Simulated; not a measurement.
Charge stability of a double quantum dot, constant-interaction model with a charge sensor: two steps of the calculation.

Capacitance matrix C = [[C1, -Cm], [-Cm, C2]], C1 = G1 + X1 + Cm + L1, C2 = G2 + X2 + Cm + L2. Gate charges n1 = (G1 V1 + X1 V2)/q, n2 = (X2 V1 + G2 V2)/q. The state (N1, N2) has U = (1/2) d^T E d with d = (N1 - n1, N2 - n2) and E = q^2 C^(-1). Leads at 0 V; no tunnel coupling, spin or level spacing. The sensor reads s1 <N1> + s2 <N2>.

Parameters, values chosen for the exercise: gate 1 to dot 1 G1 = 23 aF; gate 2 to dot 2 G2 = 21 aF; gate 2 to dot 1 X1 = 5.9 aF; gate 1 to dot 2 X2 = 0.89 aF; between the dots Cm = 28 aF; dot 1 to leads and ground L1 = 120 aF; dot 2 to leads and ground L2 = 67 aF; voltage of gate 1 V1 = 7.47 mV; voltage of gate 2 V2 = 3.69 mV.

Constants: q = 1.602176634e-19 C. Results are converted to the units shown.

Question 1. Charging energies and lever arms. E = q^2 C^(-1) holds EC1, EC2 on the diagonal and ECm off it; the lever arms are A = C^(-1) [[G1, X1], [X2, G2]] (row: dot, column: gate).

Give: C; E; lever arms; gate charges.

Answer 1.

C (aF):
```
       1       2
1  176.9     -28
2    -28  116.89
```

E (meV):
```
        1       2
1  0.9414  0.2255
2  0.2255  1.4247
```

lever arms (eV/V):
```
         1        2
1  0.13639  0.06422
2  0.04029  0.19504
```

gate charges: n1 1.2082, n2 0.5251

ECm is 19.5 % of the geometric mean of EC1 and EC2.

Question 2. Triple points. The states (0,0), (1,0), (0,1) meet where E n = (EC1/2, EC2/2), and (1,1), (1,0), (0,1) where E n = (EC1/2 + ECm, EC2/2 + ECm); the gate voltages follow from n.

E (meV):
```
           1          2
1  0.9413890  0.2255017
2  0.2255017  1.4246874
```

Find: gate charges; gate voltages; distance between the points.

Answer 2.

gate charges:
```
                     n1       n2
electron point  0.39521  0.43744
hole point      0.60479  0.56256
```

gate voltages (mV):
```
                    V1      V2
electron point  1.9178  3.2562
hole point      3.1462  4.1586
```

distance between the points = 1.5243 mV

The line between the two points is the (1,0)-(0,1) transition, where an electron moves from dot to dot.

Numbers from a small program (`OMP_NUM_THREADS=1 python calculate.py 2470005 2470006 out.jsonl`; about 0.01 s on one thread of a shared Intel Xeon 2.30GHz).
